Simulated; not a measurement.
Hydrogen passivation and dissociation of interface defects with a spread of activation energies. Changing the spread s_d. Computed by a small Python program. Command: `OMP_NUM_THREADS=1 python calculate.py 3007167 3007168 out.jsonl passivation sweep`. One thread of a shared host (Intel(R) Xeon(R) Processor @ 2.30GHz), about 0.01 s of CPU time with the checks.

Active defects P react as P + H2 -> HP + H and HP -> P + H; released atomic hydrogen is removed. All defects start active. Activation energies are normally distributed, independently for the two reactions.

Inputs (values chosen for the exercise, close to those used for dangling bonds at Si/SiO2):
```
quantity                        value    unit
defect density N_0            1.3e+12   cm^-2
mean passivation energy E_f      1.51      eV
spread s_f                      0.081      eV
prefactor k_f0                5.1e-09  cm^3/s
mean dissociation energy E_d     2.93      eV
prefactor k_d0                5.8e+12     1/s
dissolved hydrogen [H2]       1.4e+18   cm^-3
anneal temperature T              990       K
anneal time t                     660       s
```

Ambient: hydrogen.

Constants: k_B = 8.617333262e-05 eV/K.

Method. a = k_f0 [H2] exp(-E_f/k_B T), b = k_d0 exp(-E_d/k_B T); the active share of one kind of site is b/(a + b) + (a/(a + b)) exp(-(a + b) t). Full average: z from -5 to 5 in steps of 0.125 with normalised weights exp(-z^2/2), energy = mean + spread x z, over both energies.

One run for each value:
```
spread s_d (eV)  active share  active share, single energy
0.010               0.0000758                   4.7966e-05
0.037               0.0000827                   4.7966e-05
0.064               0.0000997                   4.7966e-05
0.091               0.0001328                   4.7966e-05
0.120               0.0002017                   4.7966e-05
0.150               0.0003479                   4.7966e-05
0.170               0.0005274                   4.7966e-05
0.200               0.0010280                   4.7966e-05
```

Over the rows, active share rises from 7.58e-5 to 0.00103 (exponent d ln y / d ln x 0.067 between the first rows and 4.1 between the last); active share, single energy does not change. A wider spread adds weakly bound sites that dissociate early. The gap to the single-energy value at small s_d comes from the spread s_f.
